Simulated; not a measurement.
Low-temperature mobility of a two-dimensional electron gas with static screening. Changing the distance d of the charges from the interface. Computed by a small Python program. Command: `OMP_NUM_THREADS=1 python calculate.py 3004822 3004823 out.jsonl twodeg sweep`. One thread of a shared host (Intel(R) Xeon(R) Processor @ 2.30GHz), about 0.06 s of CPU time with the checks.

One subband is filled, the gas is degenerate and scatters at the Fermi circle; one permittivity serves on both sides of the interface. All formulas are in SI units, masses times m_0. Piezoelectric and polar phonons are left out, and n_s is taken as set by a gate, independent of N_i.

Inputs (values chosen for the exercise, modelled on a ZnO heterojunction):
```
quantity                     value    unit
in-plane mass m              0.298     m_0
mass across the layer m_z    0.297     m_0
permittivity eps              8.44       -
valley degeneracy g_v            1       -
sheet density n_s          7.8e+11  1/cm^2
depletion charge N_d       2.1e+10  1/cm^2
roughness height Delta        0.36      nm
correlation length Lambda      4.3      nm
remote charge density N_i  1.2e+12  1/cm^2
density rho                   5610  kg/m^3
sound velocity v_l            6770     m/s
deformation potential D_A        8      eV
temperature T                   20       K
```

Wave function: Fang-Howard. Roughness spectrum: exponential.

Constants: m_0 = 9.1093837015e-31 kg; e = 1.602176634e-19 C; eps_0 = 8.8541878128e-12 F/m; hbar = 1.054571817e-34 J s; k_B = 1.380649e-23 J/K.

Method:
- k_F = sqrt(2 pi n_s/g_v); E_F = hbar^2 k_F^2/(2 m); q_TF = g_v m e^2/(2 pi eps eps_0 hbar^2); Fang-Howard parameter b = [12 m_z e^2 (N_d + 11 n_s/32)/(eps eps_0 hbar^2)]^(1/3), mean depth 3/b; effective field F = e (N_d + n_s/2)/(eps eps_0).
- Form factors with u = q/b: screening G(q) = [1 + 9u/8 + 3u^2/8]/(1 + u)^3, remote charge P(q) = exp(-q d)/(1 + u)^3. Dielectric function eps(q) = 1 + q_TF G(q)/q, with q = 2 k_F sin(theta/2).
- Roughness: <|U|^2> = (e F)^2 S(q), S = pi Delta^2 Lambda^2/(1 + q^2 Lambda^2/2)^(3/2).
- 1/tau_t = (m/(pi hbar^3)) int_0^pi (1 - cos theta) <|U|^2>/eps(q)^2 dtheta; the quantum rate 1/tau_q drops the factor (1 - cos theta); 200 Gauss-Legendre points in s with theta = pi s^2, s from 0 to 1; mu = e tau_t/m.
- Remote charges: <|U|^2> = N_i [e^2 P(q)/(2 eps eps_0 q)]^2.
- Unscreened deformation potential in equipartition: 1/tau = m D_A^2 k_B T I/(rho v_l^2 hbar^3), I = int |psi|^4 dz = 3 b/16 for the Fang-Howard function (used for both wave-function options); mu = e tau/m. Bloch-Grueneisen temperature T_BG = 2 hbar v_l k_F/k_B.
- At the Fermi circle the rates add, so 1/mu is the sum; sheet resistance 1/(n_s e mu); mean free path hbar k_F mu/e; the quantum time adds the rates 1/tau_q, with the isotropic acoustic rate e/(m mu).

One run for each value; columns: (1) distance d of the charges from the interface (nm); (2) remote-charge mobility (cm^2/(V s)); (3) tau_t/tau_q, charges; (4) mobility mu (cm^2/(V s)); (5) tau_q, charges (ps):
```
(1)            (2)         (3)    (4)     (5)
0.50    1.2730e+03  2.4440e+00   1224  0.0883
0.97    1.7093e+03  2.8563e+00   1621  0.1014
1.90    2.9687e+03  3.9097e+00   2713  0.1287
3.60    7.2603e+03  6.8170e+00   5900  0.1805
7.10    2.9257e+04  1.7228e+01  15165  0.2877
27.00   8.9271e+05  1.6990e+02  30412  0.8902
52.00   5.6459e+06  5.8113e+02  31310  1.6461
100.00  3.7612e+07  2.0575e+03  31458  3.0972
```

Give the missing row, distance d of the charges from the interface (nm) = 14.00.

Computed row; columns: (1) distance d of the charges from the interface (nm); (2) remote-charge mobility (cm^2/(V s)); (3) tau_t/tau_q, charges; (4) mobility mu (cm^2/(V s)); (5) tau_q, charges (ps):
```
(1)           (2)         (3)    (4)     (5)
14.00  1.5479e+05  5.2763e+01  26163  0.4971
```

Interpolating between the two neighbouring rows (the first column on a logarithmic scale, the others too where they are positive) misses most in mobility mu (cm^2/(V s)), by 17 %. Over the rows, remote-charge mobility (cm^2/(V s)) rises from 1270 to 3.76e7 (exponent d ln y / d ln x 0.44 between the first rows and 2.9 between the last); tau_t/tau_q, charges rises from 2.44 to 2060 (exponent d ln y / d ln x 0.24 between the first rows and 1.9 between the last); mobility mu (cm^2/(V s)) rises from 1220 to 31500 (exponent d ln y / d ln x 0.42 between the first rows and 0.0072 between the last). At the high end the exponent of remote-charge mobility is 2.90, close to 3: the d^3 law of a wide spacer. tau_q grows only by a factor 35.1 while the remote-charge mobility grows by 29500: a spacer removes large-angle events first.

Caution (all rows): k_B T exceeds a quarter of E_F, so scattering at the Fermi circle alone and zero-temperature screening are rough. Caution (all rows): T is below the Bloch-Grueneisen temperature T_BG, so equipartition fails: the acoustic mobility is only a lower bound and the acoustic share of 1/mu is overstated. Caution (rows 0.500): k_F l is below 5, so the Boltzmann picture is near its limit and localisation corrections matter.
